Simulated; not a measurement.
# p-channel MOS with a buried SiGe layer: buried and surface channels, step by step

A small program, about 0.03 s, one thread, Intel Xeon 2.30GHz (shared host): `OMP_NUM_THREADS=1 python calculate.py 2042025 2042026 out.jsonl` Printed values are rounded.

Gate, insulator, undoped silicon cap (tc), undoped SiGe layer (tw), n-type body with full ionisation. One permittivity for all semiconductor layers. u is the upward band bending at the top of the SiGe layer, where the buried holes p2 sit as a sheet; the surface holes p1 sit at the insulator. Each sheet is one two-dimensional band: p = D Vt ln(1 + exp(eta)), D = m m0 q/(pi hbar^2). E0 = Eg - Vt ln(Nc/Nd) is the height of the Fermi level above the valence edge in the neutral body. Cox = eps0 eox/tox.

Values chosen for this exercise; band and dielectric values close to those of silicon:

| symbol | value | unit | meaning |
|---|---|---|---|
| T | 200 | K | temperature |
| Eg | 1.13 | eV | band gap |
| eps_r | 11.7 |  | relative permittivity |
| Nc | 1.5e19 | cm^-3 | conduction-band density of states at T |
| eox | 7.47 |  | relative permittivity of the gate insulator (close to silicon nitride) |
| tox | 4 | nm | insulator thickness |
| Nd | 6.1e17 | cm^-3 | donor density of the body below the channel |
| Vfb | 0.42 | V | flat-band voltage |
| x | 0.59 |  | germanium fraction of the buried layer |
| kv | 0.83 | eV | valence-band offset per unit of x |
| tc | 4.5 | nm | silicon cap thickness |
| tw | 6.3 | nm | thickness of the SiGe layer |
| m1 | 0.49 | m0 | density-of-states mass of holes at the surface |
| m2 | 0.38 | m0 | density-of-states mass of holes in the SiGe |
| u1 | 57 | cm^2/(V s) | hole mobility at the surface |
| u2 | 140 | cm^2/(V s) | hole mobility in the SiGe |
| Eq | 0.04 | eV | quantisation energy, taken equal in both channels |
| Vg | -0.74 | V | gate voltage |

Constants: q = 1.602176634e-19 C, kB = 1.380649e-23 J/K, hbar = 1.054571817e-34 J s, m0 = 9.1093837015e-31 kg, Vt = kB T/q, eps0 = 8.8541878128e-14 F/cm where lengths are in cm. Results are converted to the units shown.

Range of the model: Fixed quantisation energies and sheet charges are rough: real levels rise with the field, and thin caps let the two channels merge.

## Starting value

u = 0.65 V.

u at the start = 0.65 V

## Iteration 1: new u

Depletion below the SiGe: u - Vt = q Nd W^2/(2 eps0 eps_r) + q Nd W tw/(eps0 eps_r); N_dep = Nd W; eta2 = (u + kv x - Eq - E0)/Vt; us = u + q (N_dep + p2) tc/(eps0 eps_r); eta1 = (us - Eq - E0)/Vt; Vg = Vfb - us - q (N_dep + p1 + p2)/Cox. Newton step u(new) = u - (Vg(u) - Vg)/s, s = dVg/du by central differences over 1e-6 V.

W = 30.8634 nm
N_dep = 1.88267e12 cm^-2
p2 = 4.53069e12 cm^-2
us = 1.09635 V
p1 = 1.03936e12 cm^-2
Vg(u) = -1.39848 V
s = -73.5887
u after iteration 1 = 0.641052 V

## Iteration 2: new u

As before.

W = 30.6073 nm
N_dep = 1.86704e12 cm^-2
p2 = 3.44448e12 cm^-2
us = 1.01072 V
p1 = 8.39402e9 cm^-2
Vg(u) = -1.10619 V
s = -20.6422
u after iteration 2 = 0.623312 V

## Course of the iteration

Stop when the step is below 1e-10 V, or after 40 iterations.

Course of the iteration:
```
iteration	u before the step (V)	step (V)
1	0.65	-8.95e-3
2	0.641052	-0.0177
3	0.623312	-4.45e-3
4	0.618859	-3.10e-4
5	0.618550	-1.48e-6
6	0.618548	-3.35e-11
```

Converged in 6 iterations.

## Hole sheets and mean mobility

converged u = 0.618548 V

Depletion below the SiGe: u - Vt = q Nd W^2/(2 eps0 eps_r) + q Nd W tw/(eps0 eps_r); N_dep = Nd W; eta2 = (u + kv x - Eq - E0)/Vt; us = u + q (N_dep + p2) tc/(eps0 eps_r); eta1 = (us - Eq - E0)/Vt; Vg = Vfb - us - q (N_dep + p1 + p2)/Cox. Share p2/(p1 + p2); mean mobility (u1 p1 + u2 p2)/(p1 + p2); field in the cap q (N_dep + p2)/(eps0 eps_r).

p2 = 1.42486e12 cm^-2
p1 = 5.56835e5 cm^-2
share in the SiGe = 100.000 %
mean mobility = 140.000 cm^2/(V s)
field in the cap = 0.502972 MV/cm
drop across the cap = 0.226337 V

The drop across the cap is 0.462 of the offset kv x = 0.490 eV, so the surface is the shallower well for holes.
